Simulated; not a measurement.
Changing the trap density N_t: leakage through a gate insulator: direct, Fowler-Nordheim, trap-assisted and Poole-Frenkel currents. Computed by a small Python program. Command: `OMP_NUM_THREADS=1 python calculate.py 3016660 3016661 out.jsonl oxideleak sweep`. One thread of a shared host (Intel(R) Xeon(R) Processor @ 2.30GHz), about 0.01 s of CPU time with the checks.

Electrons enter from the cathode Fermi level at x = 0; the conduction band of the insulator lies phi_b - e F x above it, F = V/t. WKB exponents use a parabolic band with mass m.

Inputs (values chosen for the exercise, with an insulator like SiO2):
```
quantity                        value  unit
thickness t                       2.5    nm
barrier phi_b                    2.97    eV
tunnelling mass m                0.39   m_0
static constant eps_ox           3.77     -
voltage across the insulator V      1     V
trap depth phi_t                  1.4    eV
attempt rate nu_0               9e+13   1/s
activation of capture E_a         0.2    eV
temperature T                     200     K
```

Constants: hbar^2/(2 m_0) = 3.80998212 eV angstrom^2; e = 1.602176634e-19 C; hbar = 1.054571817e-34 J s; k_B = 8.617333262e-05 eV/K.

Method:
- For a level a distance phi(x) below the band, the WKB exponent is 2 int kappa dx with kappa = sqrt(m phi/(hbar^2/2m_0)); for a linear barrier from phi_1 down to phi_2 = max(phi_1 - e F d, 0) it is G = (4/3) sqrt(m/(hbar^2/2m_0)) (phi_1^(3/2) - phi_2^(3/2))/(e F).
- J_tun = e^3 F^2/(16 pi^2 hbar m phi_b) x exp(-G) / [1 - sqrt(phi_2/phi_b)]^2 with the free-electron mass in the cathode (m in m_0), phi_2 = max(phi_b - e V, 0): direct tunnelling for e V < phi_b, Fowler-Nordheim above. Image forces, back-flow and the limit on supply are left out, so J_tun is overstated below about 0.5 V.
- Equivalent oxide thickness = 3.9 t/eps_ox.
- A trap at depth x lies phi_t below the band. Capture: tunnel at the cathode Fermi level from 0 to x (G_in from phi_1 = phi_b), rate nu_0 exp(-G_in - E_c/k_B T) with E_c = E_a + max(phi_b - phi_t - e F x, 0), the last term being the height of the trap above the cathode Fermi level. Emission: tunnel from the trap level to the anode (G_out from phi_1 = phi_t over t - x), rate nu_0 exp(-G_out - E_a/k_B T). Re-emission to the cathode follows from detailed balance, rate_back = rate_in exp(dE/k_B T) with dE = phi_b - phi_t - e F x. Each trap passes R = rate_in rate_out/(rate_in + rate_back + rate_out) electrons per second; filling from the anode is left out.
- J_TAT = e N_t int_0^t R dx by the midpoint rule on 400 intervals; the most effective depth is the midpoint with the largest R, rounded to 0.01 nm.
- J = J_tun + J_TAT (the Poole-Frenkel bound is not added); the ratio J/J_tun is the excess that stress-made traps add.

One run for each value:
```
trap density N_t (cm^-3)  total current J (A/cm^2)  J/J_tun  trap-assisted current J_TAT (A/cm^2)
1.00e+16                                 0.0077846        1                            5.0642e-28
4.00e+16                                 0.0077846        1                            2.0257e-27
1.00e+17                                 0.0077846        1                            5.0642e-27
5.00e+17                                 0.0077846        1                            2.5321e-26
2.00e+18                                 0.0077846        1                            1.0128e-25
7.00e+18                                 0.0077846        1                            3.5449e-25
3.00e+19                                 0.0077846        1                            1.5193e-24
1.00e+20                                 0.0077846        1                            5.0642e-24
```

Describe and explain the trends.

Over the rows, total current J (A/cm^2) does not change; J/J_tun does not change; trap-assisted current J_TAT (A/cm^2) rises from 5.06e-28 to 5.06e-24 (exponent d ln y / d ln x about 1.0 throughout). The exponent of trap-assisted current J_TAT stays at 1: independent traps.

Caution (all rows): a current below about 1e-15 A/cm^2 is not measurable.

Extremes, crossings and ranges named in words are read from the listed rows.
